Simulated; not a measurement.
From log10 r* of oxide 2 back to temperature T: Ellingham lines: oxide stability, oxygen pressures, gas ratios and reactions at interfaces. Computed by a small Python program. Command: `OMP_NUM_THREADS=1 python calculate.py 3013116 3013117 out.jsonl elling inv`. One thread of a shared host (Intel(R) Xeon(R) Processor @ 2.30GHz), about 0.01 s of CPU time with the checks.

dG = dH - T dS with constant dH and dS, pure solids at unit activity unless said otherwise, pressures in bar. The gas reaction is 2 CO + O2 -> 2 CO2. Melting, changes of phase, lower oxides and carbides, which would bend or add lines, are left out.

Inputs (values chosen for the exercise, modelled on HfO2 (oxide 1) and SiO2 (oxide 2)): dH of oxide 1 = -1156 kJ/mol O2; dS of oxide 1 = -186 J/(mol K); dH of oxide 2 = -910.3 kJ/mol O2; dS of oxide 2 = -173 J/(mol K); dH of the gas reaction = -565 kJ/mol O2; dS of the gas reaction = -174 J/(mol K); gas ratio supplied, reducing over oxidising = 1e+06; dH of 2 C + O2 -> 2 CO = -223 kJ/mol O2; dS of 2 C + O2 -> 2 CO = 175 J/(mol K).

Reactions per mole of O2: Hf + O2 -> oxide 1; Si + O2 -> oxide 2. Gas buffer: CO/CO2.

Constants: R = 8.314462618 J/(mol K).

Method. dG = dH - T dS; metal and oxide coexist at log10 p(O2) = dG/(R T ln 10). log10 p(O2) of the gas = dG_gas/(R T ln 10) - 2 log10(ratio); an oxide is in equilibrium with the ratio log10 r* = (dG_gas - dG_oxide)/(2 R T ln 10).

Task: A run gave the result below. Find the temperature T, known to lie between 990 and 1800 K.

log10 r* of oxide 2 = 8.42289

Result:

Each step takes the trial c = (a f_b - b f_a)/(f_b - f_a), f being the result less the target and a, b, c the logarithms of the listed values; c replaces end b, the old b replaces a if the sign of f changed, and otherwise f_a is halved.

Scan of the range:
```
temperature T (K)  log10 r* of oxide 2
990                            9.13534
1090                           8.29963
1210                           7.47912
1330                           6.80667
1470                           6.16090
1630                           5.55871
1800                           5.03619
```

False position (Illinois rule, in the logarithm of the input) inside the bracket:
```
step    end a    end b    trial  log10 r* of oxide 2
1      990.00  1090.00  1074.64              8.41789
2      990.00  1074.64  1073.42              8.42742
3     1074.64  1073.42  1074.00              8.42289
4     1073.42  1074.00  1074.00              8.42289
```

log10 r* of oxide 2 falls at every point of a 13-point scan of the range (every second point is shown), so one value fits; it is bracketed by 990 and 1090. Answer: temperature T = 1074 K.

Caution: at 1 bar of CO this gas lies below the carbon line and would drop soot, so the ratio cannot be held.
